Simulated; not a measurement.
# Interface traps by the conductance method, a continuum of levels: several studies

MOS capacitor on an n-type substrate; psi is the band bending, negative in depletion; only majority carriers are counted. The traps exchange electrons with the conduction band; their admittance lies in parallel with Cd, and that pair in series with Cox and Rs. w = 2 pi f.

Values chosen for this exercise; band and dielectric values close to those of silicon:
- T = 300 K (temperature)
- eps_r = 11.6 (relative permittivity)
- Nd = 1.4e17 cm^-3 (donor density)
- EOT = 29 nm (equivalent oxide thickness)
- ps = -0.144 V (band bending psi)
- sn = 2.7e-16 cm^2 (capture cross-section for electrons)
- vth = 2.3e7 cm/s (thermal velocity)
- Dit = 2.6e12 cm^-2 eV^-1 (interface trap density)
- Rs = 0 ohm cm^2 (series resistance times area)

Constants: q = 1.602176634e-19 C, kB = 1.380649e-23 J/K, Vt = kB T/q, eps0 = 8.8541878128e-14 F/cm where lengths are in cm. Results are converted to the units shown.

Each table varies one quantity; the others keep the values above.

## Admittance against frequency

Cox = 3.9 eps0/EOT, LD = sqrt(eps0 eps_r Vt/(q Nd)), u = psi/Vt, Cd = (eps0 eps_r/(sqrt(2) LD)) |exp(u) - 1|/sqrt(exp(u) - u - 1); ns = Nd exp(u); tau = 1/(sn vth ns), Cit = q Dit (Dit per eV). With x = w tau: Gp/w = Cit ln(1 + x^2)/(2 x), Cp = Cd + Cit arctan(x)/x. Z = Rs + 1/(i w Cox) + 1/(Gp + i w Cp); the bridge reads 1/Z = Gm + i w Cm. Ignoring Rs: Gp/w = w Cox^2 Gm/[Gm^2 + w^2 (Cox - Cm)^2].

Results:
```
f (Hz)        x  Gp/w (nF/cm^2)  Cp (nF/cm^2)  Cm (nF/cm^2)  Gm/w (nF/cm^2)  extracted Gp/w (nF/cm^2)
14000   0.02656           5.529         727.4         102.3          0.1094                     5.529
33000   0.06260           13.01         726.9         102.3          0.2577                     13.01
82000    0.1555           32.01         724.2         102.3          0.6374                     32.01
2e5      0.3794           73.83         709.1         102.1           1.514                     73.83
4.9e5    0.9295           139.5         646.5         101.1           3.267                     139.5
1.2e6     2.276           166.7         522.6         98.37           5.376                     166.7
7e6       13.28           81.22         357.8         90.18           4.920                     81.22
1.7e7     32.25           44.87         330.8         87.87           3.113                     44.87
4.2e7     79.67           22.89         319.1         86.80           1.686                     22.89
```

Estimate the missing row, f = 2.9e6 Hz.

Computed row:
```
f (Hz)      x  Gp/w (nF/cm^2)  Cp (nF/cm^2)  Cm (nF/cm^2)  Gm/w (nF/cm^2)  extracted Gp/w (nF/cm^2)
2.9e6   5.501           130.3         416.3         94.07           6.088                     130.3
```

With this row back in the table: Gp/w goes from 5.53 through a maximum of 167 (at f = 1.2e6 Hz among the rows listed) to 22.9 nF/cm^2; the exact peak is 168 nF/cm^2 at 1.04e6 Hz. Cp falls from 727 towards Cd = 311 nF/cm^2 as the traps cease to follow. Among the rows the measured Gm/w is largest at 2.9e6 Hz, above the peak of Gp/w, because Cox in series shortens the time constant.

## The peak against band bending

The peak lies at x = 1.9803 with Gp/w = 0.40237 Cit. Dit and sn are taken as constant. The last column is the peak Gm/w reading at that frequency, Z = Rs + 1/(i w Cox) + 1/(Gp + i w Cp); the bridge reads 1/Z = Gm + i w Cm.

Results:
```
ps (V)   tau (s)  peak frequency (Hz)  Cd (nF/cm^2)  Gm/w there (nF/cm^2)
-0.052  8.597e-9              3.666e7         540.3                 2.889
-0.09   3.739e-8              8.430e6         408.2                 3.930
-0.129  1.690e-7              1.865e6         331.6                 4.808
-0.168  7.639e-7              4.126e5         284.2                 5.504
-0.207  3.453e-6              9.127e4         252.1                 6.063
-0.246  1.561e-5              2.019e4         228.7                 6.523
-0.323  3.069e-4                 1027         196.9                 7.236
-0.362  0.001387                227.2         185.1                 7.529
```

Estimate the missing row, ps = -0.284 V.

Computed row:
```
ps (V)   tau (s)  peak frequency (Hz)  Cd (nF/cm^2)  Gm/w there (nF/cm^2)
-0.284  6.788e-5                 4643         211.2                 6.901
```

With this row back in the table: The peak frequency falls from 3.67e7 to 227 Hz, a decade for every 59.5 mV of band bending, since ns falls as exp(psi/Vt). A bridge working from 100 Hz to 1 MHz sees the peak in 6 of these 9 rows, a window of 0.238 eV. The height of Gp/w stays at 168 nF/cm^2, while the reading Gm/w rises from 2.89 to 7.53 nF/cm^2.

## Sensitivity to the trap density

Same model as above.

At the peak frequency, f = 1.0439e6 Hz.

Result of one run:
```
Dit (cm^-2 eV^-1)  Cit/Cox  Gp/w (nF/cm^2)  Cm (nF/cm^2)  Gm/w (nF/cm^2)
5.9e13               79.39            3804         117.4           1.150
```

What becomes of these results when the interface trap density Dit is changed from 5.9e13 to 1.9e11 cm^-2 eV^-1, all else the same?

Result of the changed run:
```
Dit (cm^-2 eV^-1)  Cit/Cox  Gp/w (nF/cm^2)  Cm (nF/cm^2)  Gm/w (nF/cm^2)
1.9e11              0.2557           12.25         87.38          0.8687
```

The whole series:
```
Dit (cm^-2 eV^-1)  Cit/Cox  Gp/w (nF/cm^2)  Cm (nF/cm^2)  Gm/w (nF/cm^2)
7.5e10              0.1009           4.835         86.61          0.3594
1.9e11              0.2557           12.25         87.38          0.8687
5e11                0.6728           32.23         89.34           2.019
1.3e12               1.749           83.81         93.70           3.894
3.4e12               4.575           219.2         101.3           5.303
8.8e12               11.84           567.3         109.5           4.471
2.3e13               30.95            1483         114.9           2.514
5.9e13               79.39            3804         117.4           1.150
```

Gp/w is proportional to Dit, while the reading Gm/w goes from 0.359 through a maximum of 5.30 (at Dit = 3.4e12 among the rows listed) to 1.15 nF/cm^2, as Dit^(0.95) between the first two rows and Dit^(-0.83) between the last two. Once Cit exceeds Cox the oxide limits the signal, and the extraction rests on the small difference Cox - Cm.

Computed by a small program: `OMP_NUM_THREADS=1 python calculate.py 2030136 2030137 out.jsonl`, one thread of a shared Intel Xeon 2.30GHz, about 0.01 s for the whole run.
